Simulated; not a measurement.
Repeaters on a long line.

k repeaters of size h (resistance R0/h, input and output capacitance h C0 each) cut the line into k parts: t = k [0.69 (R0/h)(c Lr/k + 2 h C0) + 0.38 r c (Lr/k)^2 + 0.69 r (Lr/k) h C0]. The best size is h = sqrt(R0 c/(r C0)) for any k. Switched capacitance c Lr + 2 k h C0.

Values chosen for this exercise:
```
symbol  value  unit                               meaning
R0      29000   ohm         resistance of a unit repeater
C0       0.21    fF  input capacitance of a unit repeater
Lr       1600    um               length of the long line
```

r = 326.700 ohm/um
c = 0.0271015 fF/um

The same in every row: best h = 3.3846.

Result of one run:

| t at best h (ps) | t at h/2 (ps) | capacitance at best h (fF) | capacitance at h/2 (fF) |
|---|---|---|---|
| 1458.1 | 1586.3 | 57.578 | 50.470 |

Which number of repeaters k gave this result: 10, 16, 24 or 45?

k = 10.

The whole series:

| k | t at best h (ps) | t at h/2 (ps) | capacitance at best h (fF) | capacitance at h/2 (fF) |
|---|---|---|---|---|
| 1 | 9134.3 | 9262.5 | 44.784 | 44.073 |
| 5 | 2277.4 | 2405.6 | 50.470 | 46.916 |
| 10 | 1458.1 | 1586.3 | 57.578 | 50.470 |
| 16 | 1185.5 | 1313.7 | 66.107 | 54.735 |
| 24 | 1073.3 | 1201.5 | 77.480 | 60.421 |
| 32 | 1050.8 | 1179.0 | 88.852 | 66.107 |
| 45 | 1082.3 | 1210.5 | 107.33 | 75.347 |
| 64 | 1185.2 | 1313.3 | 134.34 | 88.852 |
| 96 | 1409.2 | 1537.4 | 179.83 | 111.60 |

The delay goes from 9130 through a minimum of 1050 (at k = 32 among the rows listed) to 1410 ps; the continuous optimum is k = Lr sqrt(0.38 r c/(1.38 R0 C0)) = 32.0. At the best row, halving their size costs 12.2 % in delay and saves 25.6 % of the switched capacitance.

Computed by a small program: `OMP_NUM_THREADS=1 python calculate.py 2100077 2100078 out.jsonl`, one thread of a shared Intel Xeon 2.30GHz, about 0.01 s for the whole run.
